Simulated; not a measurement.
# Interface traps by the conductance method, a continuum of levels: two studies

MOS capacitor on an n-type substrate; psi is the band bending, negative in depletion; only majority carriers are counted. The traps exchange electrons with the conduction band; their admittance lies in parallel with Cd, and that pair in series with Cox and Rs. w = 2 pi f.

Inputs (values chosen for the exercise); band and dielectric values close to those of 4H silicon carbide:

| symbol | value | unit | meaning |
|---|---|---|---|
| T | 300 | K | temperature |
| eps_r | 9.68 |  | relative permittivity |
| Nd | 3.4e17 | cm^-3 | donor density |
| EOT | 16 | nm | equivalent oxide thickness |
| ps | -0.258 | V | band bending psi |
| sn | 1.9e-16 | cm^2 | capture cross-section for electrons |
| vth | 1.9e7 | cm/s | thermal velocity |
| Dit | 3.8e10 | cm^-2 eV^-1 | interface trap density |
| Rs | 0.14 | ohm cm^2 | series resistance times area |

Constants: q = 1.602176634e-19 C, kB = 1.380649e-23 J/K, Vt = kB T/q, eps0 = 8.8541878128e-14 F/cm where lengths are in cm. Results are converted to the units shown.

Each table varies one quantity; the others keep the values above.

## Admittance against frequency

Cox = 3.9 eps0/EOT, LD = sqrt(eps0 eps_r Vt/(q Nd)), u = psi/Vt, Cd = (eps0 eps_r/(sqrt(2) LD)) |exp(u) - 1|/sqrt(exp(u) - u - 1); ns = Nd exp(u); tau = 1/(sn vth ns), Cit = q Dit (Dit per eV). With x = w tau: Gp/w = Cit ln(1 + x^2)/(2 x), Cp = Cd + Cit arctan(x)/x. Z = Rs + 1/(i w Cox) + 1/(Gp + i w Cp); the bridge reads 1/Z = Gm + i w Cm. Ignoring Rs: Gp/w = w Cox^2 Gm/[Gm^2 + w^2 (Cox - Cm)^2].

Admittance against frequency:
```
f (Hz)	x	Gp/w (nF/cm^2)	Cp (nF/cm^2)	Cm (nF/cm^2)	Gm/w (nF/cm^2)	extracted Gp/w (nF/cm^2)
290	0.03205	0.09751	323.2	129.4	0.01990	0.1242
670	0.07404	0.2248	323.2	129.4	0.04591	0.2863
1600	0.1768	0.5300	323.1	129.4	0.1086	0.6770
3700	0.4089	1.151	322.9	129.4	0.2392	1.490
8500	0.9393	2.050	322.0	129.2	0.4549	2.825
20000	2.210	2.441	320.3	128.9	0.6881	4.245
47000	5.194	1.952	318.7	128.7	1.003	6.150
1.1e5	12.16	1.253	317.8	128.5	1.803	11.01
2.5e5	27.63	0.7315	317.4	128.4	3.746	22.77
5.9e5	65.20	0.3901	317.2	127.9	8.587	51.21
```

Gp/w goes from 0.0975 through a maximum of 2.44 (at f = 20000 Hz among the rows listed) to 0.390 nF/cm^2; the exact peak is 2.45 nF/cm^2 at 17900 Hz. Cp falls from 323 towards Cd = 317 nF/cm^2 as the traps cease to follow. Among the rows the measured Gm/w is largest at 5.9e5 Hz. In the last row the extracted value is 131 times the true one: the loss in Rs grows with frequency and passes for traps.

## The peak against band bending

The peak lies at x = 1.9803 with Gp/w = 0.40237 Cit. Dit and sn are taken as constant. The last column is the peak Gm/w reading at that frequency, Z = Rs + 1/(i w Cox) + 1/(Gp + i w Cp); the bridge reads 1/Z = Gm + i w Cm.

Result of one run:
```
ps (V)	tau (s)	peak frequency (Hz)	Cd (nF/cm^2)	Gm/w there (nF/cm^2)
-0.168	5.411e-7	5.825e5	404.6	10.44
```

What becomes of these results when the band bending psi ps is changed from -0.168 to -0.284 V, all else the same?

Result of the changed run:
```
ps (V)	tau (s)	peak frequency (Hz)	Cd (nF/cm^2)	Gm/w there (nF/cm^2)
-0.284	4.808e-5	6555	300.7	0.5140
```

The whole series:
```
ps (V)	tau (s)	peak frequency (Hz)	Cd (nF/cm^2)	Gm/w there (nF/cm^2)
-0.052	6.089e-9	5.176e7	769.2	21.60
-0.09	2.648e-8	1.190e7	581.1	69.84
-0.129	1.197e-7	2.633e6	472.1	45.81
-0.168	5.411e-7	5.825e5	404.6	10.44
-0.207	2.446e-6	1.289e5	358.9	2.414
-0.246	1.106e-5	2.850e4	325.6	0.8103
-0.284	4.808e-5	6555	300.7	0.5140
-0.323	2.174e-4	1450	280.3	0.4765
-0.362	9.825e-4	320.8	263.5	0.4937
```

The peak frequency falls from 5.18e7 to 321 Hz, a decade for every 59.5 mV of band bending, since ns falls as exp(psi/Vt). A bridge working from 100 Hz to 1 MHz sees the peak in 6 of these 9 rows, a window of 0.238 eV. The height of Gp/w stays at 2.45 nF/cm^2, while the reading Gm/w moves up and down between 0.476 and 69.8 nF/cm^2. Rs adds its own loss at the high peak frequencies: in the first row the reading is 185 times the 0.117 nF/cm^2 of a rerun with Rs = 0.

A small program, about 0.01 s, one thread, Intel Xeon 2.30GHz (shared host): `OMP_NUM_THREADS=1 python calculate.py 2030095 2030096 out.jsonl`

Run time: the run behind this needed under 0.01 s of wall time on one thread of Intel Xeon at 2.3 GHz. The machine was shared with other jobs, which can slow a run.
